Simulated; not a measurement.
Changing the source less seed temperature: sublimation growth of silicon carbide: vapour species, transport through an inert gas, growth rate and heat balance. Computed by a small Python program. Command: `OMP_NUM_THREADS=1 python calculate.py 3121380 3121381 out.jsonl pvt sweep`. One thread of a shared host (Intel(R) Xeon(R) Processor @ 2.30GHz), about 0.01 s of CPU time with the checks.

One-dimensional transport from source to seed; both surfaces are in equilibrium with SiC and carbon. Silicon is in excess in the vapour, so the carbon flux sets the growth. Molar volume of SiC 12.47 cm^3/mol; masses 28.09, 68.18 and 52.11 g/mol for Si, Si2C and SiC2.

Inputs (values chosen for the exercise, of the order of those over SiC in contact with graphite):

| quantity | value | unit |
|---|---|---|
| A(Si) | 12.83 | - |
| B(Si) | 27480 | K |
| A(Si2C) | 14.89 | - |
| B(Si2C) | 34180 | K |
| A(SiC2) | 15.07 | - |
| B(SiC2) | 34140 | K |
| seed temperature T | 2410 | K |
| gap L | 3.1 | cm |
| inert gas pressure p | 12000 | Pa |
| diffusivity at 273 K and 1e5 Pa | 0.086 | cm^2/s |
| temperature exponent of D | 1.73 | - |
| sticking coefficient alpha | 1 | - |
| thermal conductivity of the crystal | 0.26 | W/(cm K) |
| heat released per mole of SiC | 611 | kJ/mol |
| boule length | 0.53 | cm |

Constants: k_B = 1.380649e-23 J/K; u = 1.6605390666e-27 kg; N_A = 6.02214076e+23 1/mol.

Method:
- log10(p_i/Pa) = A_i - B_i/T.
- Si/C = (p_Si + 2 p_Si2C + p_SiC2)/(p_Si2C + 2 p_SiC2); the carbon carried is p_Si2C + 2 p_SiC2.
- D = D0 (T_m/273)^n (1e5/p) at the mean temperature T_m. Flux of species i: J_i = (p_source - p_seed)/(R_d + R_i), R_d = k_B T_m L/D, R_i = 2 sqrt(2 pi m_i k_B T_m)/alpha for the two surfaces. Growth rate = (J_Si2C + 2 J_SiC2) V_m/N_A.
- Excess silicon = (J_Si + 2 J_Si2C + J_SiC2)/(J_Si2C + 2 J_SiC2) - 1.
- The heat of growth q = rate x heat/V_m must flow back through the boule and raises its face by q h/k. With the back of the boule held at T, the face sits at T + x where x = q(T + x, dT - x) h/k; other heat flows are left out.

One run for each value:

| source less seed temperature (K) | growth rate (mm/h) | rate with self-heating (mm/h) | ratio of carbon carried, source over seed |
|---|---|---|---|
| 5.0 | 3.3106e-04 | 3.3101e-04 | 1.070 |
| 8.7 | 5.9023e-04 | 5.9013e-04 | 1.125 |
| 15.0 | 1.0610e-03 | 1.0608e-03 | 1.224 |
| 47.0 | 4.1314e-03 | 4.1307e-03 | 1.867 |
| 82.0 | 9.2296e-03 | 9.2279e-03 | 2.926 |
| 140.0 | 2.4155e-02 | 2.4150e-02 | 5.997 |
| 250.0 | 1.0052e-01 | 1.0051e-01 | 21.467 |

Give the missing row, source less seed temperature (K) = 27.0.

Computed row; columns: (1) source less seed temperature (K); (2) growth rate (mm/h); (3) rate with self-heating (mm/h); (4) ratio of carbon carried, source over seed:
```
(1)          (2)         (3)    (4)
27.0  2.0697e-03  2.0694e-03  1.435
```

Interpolating between the two neighbouring rows (the first column on a logarithmic scale, the others too where they are positive) misses most in ratio of carbon carried, source over seed, by 5.9 %. Over the rows, growth rate (mm/h) rises from 3.31e-4 to 0.101 (exponent d ln y / d ln x 1.0 between the first rows and 2.5 between the last); rate with self-heating (mm/h) rises from 3.31e-4 to 0.101 (exponent d ln y / d ln x 1.0 between the first rows and 2.5 between the last); ratio of carbon carried, source over seed rises from 1.07 to 21.5 (exponent d ln y / d ln x 0.090 between the first rows and 2.2 between the last). At the low end the exponent of growth rate is 1.04, close to 1: a small driving force.
